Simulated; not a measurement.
# Heavy doping: band filling, gap narrowing, band tails and the effective intrinsic density, step by step

A worked calculation. Computed by a small Python program that keeps every step. Command: `OMP_NUM_THREADS=1 python calculate.py 3024141 3024142 out.jsonl gapnarrow walk`. One thread of a shared host (Intel(R) Xeon(R) Processor @ 2.30GHz), about 0.02 s of CPU time with the checks. Intermediate numbers are printed to about 6 digits and carried at full precision; extremes and crossings named in words are read from the listed rows.

An n-type crystal above its Mott density, with all dopants ionised: n = N_D - N_A, ionised centres N_I = N_D + N_A. Valleys are taken as spherical with mass m_e.

Inputs (values chosen for the exercise, modelled on ZnO): gap E_g = 3.32 eV; electron mass m_e = 0.278 m_0; valleys M_c = 1; hole mass m_h = 0.79 m_0; dielectric constant eps = 8.12; donor density N_D = 6e+19 cm^-3; compensation ratio N_A/N_D = 0.5; temperature T = 300 K.

Conduction band: non-parabolic (Kane).

Constants: a_0 = 0.529177210903 angstrom; Ry = 13.605693123 eV; k_B = 8.617333262e-05 eV/K; hbar^2/(2 m_0) = 3.80998212 eV angstrom^2; e = 1.602176634e-19 C; eps_0 = 8.8541878128e-12 F/m; e^2/(4 pi eps_0) = 14.39964548 eV angstrom.

## Scales

n = N_D (1 - ratio); Ry* = Ry m_e/eps^2, a* = a_0 eps/m_e; r_s = (3/(4 pi n))^(1/3)/a*; k_F = (3 pi^2 n/M_c)^(1/3); Mott density (0.26/a*)^3.

n = 3.00e+19 cm^-3

Ry* = 57.3658 meV

a* = 15.4565 angstrom

r_s = 1.29167

k_F = 0.0961274 1/angstrom

Mott density = 4.75974e+18 cm^-3

## Band filling

n = M_c (1/(2 pi^2)) (m_e/(hbar^2/2m_0))^(3/2) int sqrt(E (1 + aE)) (1 + 2 aE) f dE with a = (1 - m_e)^2/E_g, f = 1/(1 + exp((E - E_F)/k_B T)); trapezoid rule in t = sqrt(E/k_B T), step 0.02 up to 12; E_F by bisection from the band edge. At T = 0, E_F (1 + a E_F) = (hbar^2/2m_0) k_F^2/m_e; dn/dE_F uses f (1 - f)/k_B T in place of f.

E_F above the band edge = 119.024 meV

E_F at T = 0 = 124.218 meV

E_F/k_B T = 4.60406

dn/dE_F = 3.53546e+20 cm^-3/eV

## Screening, narrowing and potential fluctuations

Screening: q^2 = (e/(eps eps_0)) dn/dE_F. Exchange lowers the conduction band by (1/pi) k_F e^2/(4 pi eps_0 eps) (T = 0 Hartree-Fock at k_F, taken as a rigid shift). Screening raises the valence band by (q/2) e^2/(4 pi eps_0 eps) (static Coulomb hole). The narrowing is the sum; electron correlation and carrier-ion shifts are left out. Root-mean-square potential of randomly placed ions: V_rms = (e^2/(4 pi eps_0 eps)) sqrt(2 pi N_I/q).

screening length 1/q = 11.2661 angstrom

exchange term = 54.2617 meV

Coulomb-hole term = 78.7031 meV

gap narrowing = 132.965 meV

V_rms = 141.545 meV

V_rms is 1.19 of the larger of E_F and k_B T, so band tails matter. Caution: V_rms exceeds both E_F and k_B T, so band tails reshape the edge. Caution: r_s is above 1.2, where these high-density terms are rough.

## What optics and devices see

Absorption edge of a direct gap, from the valence band at k_F (T = 0 value) to the Fermi level: E_g - narrowing + E_F + (hbar^2/2m_0) k_F^2/m_h, k_F = (3 pi^2 n)^(1/3); the shift is the edge less E_g. n p/n_i^2 = exp(narrowing/k_B T) x (n/N) exp(-E_F/k_B T), N being the limit of n exp(-E_F/k_B T) far below the edge (taken at E_F = -12 k_B T); apparent narrowing = k_B T ln(n p/n_i^2).

shift of the absorption edge = 30.6241 meV

absorption edge = 3.35062 eV

apparent narrowing = 67.8060 meV

log10(n p/n_i^2) = 1.13909

Degeneracy takes back 65.2 meV of the 133.0 meV of narrowing, and the minority density stays above its ideal value n_i^2/n.

## Filling against narrowing

The compensation ratio is held; the absorption edge is given only for E_F above 2 k_B T.

Against carrier density (energies in meV):
```
n (cm^-3)      E_F  narrowing  apparent narrowing    V_rms  shift of the absorption edge
6.00e+18    26.463     83.186             68.9812   78.288                             -
1.20e+19    57.919    103.371             75.6297   99.749                       -21.259
2.10e+19    91.630    120.976             73.9908  123.135                         5.787
3.00e+19   119.024    132.965             67.8060  141.545                        30.624
4.80e+19   164.969    150.080             51.1274  170.668                        75.852
7.50e+19   222.408    168.210             23.3554  204.170                       136.287
1.20e+20   302.330    189.868            -22.7583  246.582                       224.758
```

Narrowing grows with exponent 0.26 between the last rows (exchange goes as n^(1/3), the Coulomb hole as n^(1/6) in a degenerate parabolic band) and E_F with 0.65 (2/3 for a parabolic band at T = 0, towards 1/3 in a Kane band). The apparent narrowing peaks at 75.6 meV near 1.2e19 cm^-3 and then falls, as E_F grows faster than the narrowing. In rows with E_F below 2 k_B T the T = 0 exchange term is overstated. Where V_rms is above half of E_F, band tails blur the edge by more than small net shifts. The absorption edge turns from a red to a blue shift between 1.2e19 and 2.1e19 cm^-3.

Checks made by the program: E_F at low temperature against the T = 0 value (relative difference 3e-04).
